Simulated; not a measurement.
MOS capacitor with interface traps: C-V stretch-out, conductance peak and subthreshold swing. Changing the band bending towards depletion psi. Computed by a small Python program. Command: `OMP_NUM_THREADS=1 python calculate.py 3007535 3007536 out.jsonl mostraps sweep`. One thread of a shared host (Intel(R) Xeon(R) Processor @ 2.30GHz), about 0.01 s of CPU time with the checks.

Energies at the interface are counted from the valence band. psi > 0 means bending towards depletion, so the surface potential is +psi. Boltzmann statistics, full ionisation, no quantum confinement. Traps are neutral when filled up to E_n, with a sharp (zero-temperature) occupation.

Inputs (values chosen for the exercise, modelled on germanium, with an insulator like SiO2):

| quantity | value | unit |
|---|---|---|
| gap E_g | 0.662 | eV |
| electron mass m_e | 0.225 | m_0 |
| valleys M_c | 4 | - |
| hole mass m_h | 0.341 | m_0 |
| dielectric constant eps_s | 16.6 | - |
| doping N | 7.5e+17 | cm^-3 |
| insulator constant eps_ox | 4.01 | - |
| insulator thickness t_ox | 22 | nm |
| work-function difference phi_ms | 0.6 | V |
| fixed charge N_f | -4.2e+10 | cm^-2 |
| trap density D_0 | 2.6e+12 | cm^-2 eV^-1 |
| neutrality level E_n | 0.306 | eV |
| capture cross-section sigma | 7e-15 | cm^2 |
| temperature T | 300 | K |
| edge density D_1 | 1.5e+14 | cm^-2 eV^-1 |
| tail width w | 0.078 | eV |

Substrate: p-type. Trap spectrum: U-shaped.

Constants: m_0 = 9.1093837015e-31 kg; k_B = 1.380649e-23 J/K; h = 6.62607015e-34 J s; k_B = 8.617333262e-05 eV/K; eps_0 = 8.8541878128e-12 F/m; e = 1.602176634e-19 C.

Method:
- N_c = 2 M_c (2 pi m_e k_B T/h^2)^(3/2) and N_v = 2 (2 pi m_h k_B T/h^2)^(3/2), masses in units of m_0.
- n_i = sqrt(N_c N_v) exp(-E_g/2 k_B T); E_F = k_B T ln(N_v/N); phi_B = (k_B T/e) ln(N/n_i); L_D = sqrt(eps_s eps_0 k_B T/(e^2 N)); C_ox = eps_ox eps_0/t_ox.
- With u = psi/k_B T and r = (n_i/N)^2: F = sqrt(exp(-u) + u - 1 + r (exp(u) - u - 1)); Q_s = -sign(u) sqrt(2) eps_s eps_0 (k_B T/e) F/L_D; C_s = (eps_s eps_0/(sqrt(2) L_D)) |1 - exp(-u) + r (exp(u) - 1)|/F; at high frequency, below strong inversion, the terms in r are dropped.
- D(E) = D_0 + D_1 [exp(-E/w) + exp(-(E_g - E)/w)].
- E_F at the interface is E_s = E_F + psi; Q_it = -e int from E_n to E_s of D(E) dE; C_it = e D(E_s) (per volt); V_G = phi_ms + psi - (Q_s + Q_it + e N_f)/C_ox.
- C_LF = [1/C_ox + 1/(C_s + C_it)]^-1; C_HF = [1/C_ox + 1/C_s(HF)]^-1; high-low estimate D = [(1/C_LF - 1/C_ox)^-1 - (1/C_HF - 1/C_ox)^-1]/e; stretch-out |dV_G/d psi| = 1 + (C_s + C_it)/C_ox; swing factor at this bending (the subthreshold swing when psi lies between phi_B and 2 phi_B) S = ln(10) (k_B T/e)(1 + (C_s(HF) + C_it)/C_ox).
- v = sqrt(3 k_B T/m) with the majority mass; surface density n_s = N exp(-psi/k_B T); tau = 1/(sigma v n_s); for a continuum of levels G_p/omega = C_it ln(1 + omega^2 tau^2)/(2 omega tau), which peaks at omega tau = 1.98, the frequency 1.98/(2 pi tau); potential fluctuations are left out.

One run for each value:

| band bending towards depletion psi (V) | peak frequency (Hz) | C_HF (microF/cm^2) | high-low estimate of D (cm^-2 eV^-1) | D(E_s) (cm^-2 eV^-1) | gate voltage V_G (V) |
|---|---|---|---|---|---|
| 0.06 | 3.2489e+09 | 0.14470 | 3.9796e+13 | 3.9796e+13 | -1.8535 |
| 0.10 | 6.9145e+08 | 0.14014 | 2.5007e+13 | 2.5007e+13 | -0.2510 |
| 0.15 | 9.9953e+07 | 0.13539 | 1.4690e+13 | 1.4690e+13 | 1.0476 |
| 0.19 | 2.1273e+07 | 0.13226 | 1.0264e+13 | 1.0264e+13 | 1.7688 |
| 0.24 | 3.0751e+06 | 0.12897 | 7.5455e+12 | 7.5455e+12 | 2.4626 |
| 0.28 | 6.5447e+05 | 0.12670 | 6.9083e+12 | 6.9082e+12 | 2.9380 |
| 0.32 | 1.3929e+05 | 0.12467 | 7.4294e+12 | 7.4289e+12 | 3.3995 |
| 0.41 | 4.2854e+03 | 0.12074 | 1.4150e+13 | 1.4134e+13 | 4.6668 |

Give the missing row, band bending towards depletion psi (V) = 0.37.

Computed row; columns: (1) band bending towards depletion psi (V); (2) peak frequency (Hz); (3) C_HF (microF/cm^2); (4) high-low estimate of D (cm^-2 eV^-1); (5) D(E_s) (cm^-2 eV^-1); (6) gate voltage V_G (V):
```
(1)          (2)      (3)         (4)         (5)     (6)
0.37  2.0135e+04  0.12239  9.9569e+12  9.9533e+12  4.0342
```

Interpolating between the two neighbouring rows (the first column on a logarithmic scale, the others too where they are positive) misses most in peak frequency (Hz), by 10.0 %. Over the rows, peak frequency (Hz) falls from 3.25e9 to 4290 (exponent d ln y / d ln x -3.0 between the first rows and -15 between the last); C_HF (microF/cm^2) falls from 0.145 to 0.121 (exponent d ln y / d ln x -0.063 between the first rows and -0.13 between the last); high-low estimate of D (cm^-2 eV^-1) goes from 3.98e13 through a minimum among these rows, 6.91e12 at 0.280, to 1.41e13. The peak frequency falls by a decade for every 60 mV of bending, so a window of four decades probes about 0.24 eV of the gap at this temperature.

Caution (all rows): the bulk E_F lies within 3 k_B T of the majority band, where the dopants may be only partly ionised. Caution (rows 0.240, 0.280, 0.320, 0.370, 0.410): near and beyond midgap the traps also exchange with the minority band, so this majority-carrier time constant and peak do not apply.

Extremes, crossings and ranges named in words are read from the listed rows.
